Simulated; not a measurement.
# Repeaters on a long line

k repeaters of size h (resistance R0/h, input and output capacitance h C0 each) cut the line into k parts: t = k [0.69 (R0/h)(c Lr/k + 2 h C0) + 0.38 r c (Lr/k)^2 + 0.69 r (Lr/k) h C0]. The best size is h = sqrt(R0 c/(r C0)) for any k. Switched capacitance c Lr + 2 k h C0.

Parameters, values chosen for the exercise:

| symbol | value | unit | meaning |
|---|---|---|---|
| R0 | 12000 | ohm | resistance of a unit repeater |
| C0 | 0.067 | fF | input capacitance of a unit repeater |
| Lr | 1100 | um | length of the long line |

r = 2.18541 ohm/um
c = 0.0885419 fF/um

The same in every row: best h = 85.18.

Result of one run:

| t at best h (ps) | t at h/2 (ps) | capacitance at best h (fF) | capacitance at h/2 (fF) |
|---|---|---|---|
| 43.85 | 48.58 | 302.9 | 200.1 |

Which number of repeaters k gave this result: 3, 7, 9, 13 or 18?

k = 18.

The whole series:

| k | t at best h (ps) | t at h/2 (ps) | capacitance at best h (fF) | capacitance at h/2 (fF) |
|---|---|---|---|---|
| 1 | 109.0 | 113.7 | 108.8 | 103.1 |
| 3 | 51.92 | 56.65 | 131.6 | 114.5 |
| 4 | 45.61 | 50.35 | 143.1 | 120.2 |
| 7 | 39.41 | 44.14 | 177.3 | 137.3 |
| 9 | 38.81 | 43.54 | 200.1 | 148.8 |
| 13 | 40.20 | 44.94 | 245.8 | 171.6 |
| 18 | 43.85 | 48.58 | 302.9 | 200.1 |
| 27 | 52.19 | 56.92 | 405.6 | 251.5 |

The delay goes from 109 through a minimum of 38.8 (at k = 9 among the rows listed) to 52.2 ps; the continuous optimum is k = Lr sqrt(0.38 r c/(1.38 R0 C0)) = 8.95. At the best row, halving their size costs 12.2 % in delay and saves 25.7 % of the switched capacitance.

A small program, about 0.01 s, one thread, Intel Xeon 2.30GHz (shared host): `OMP_NUM_THREADS=1 python calculate.py 2100032 2100033 out.jsonl`
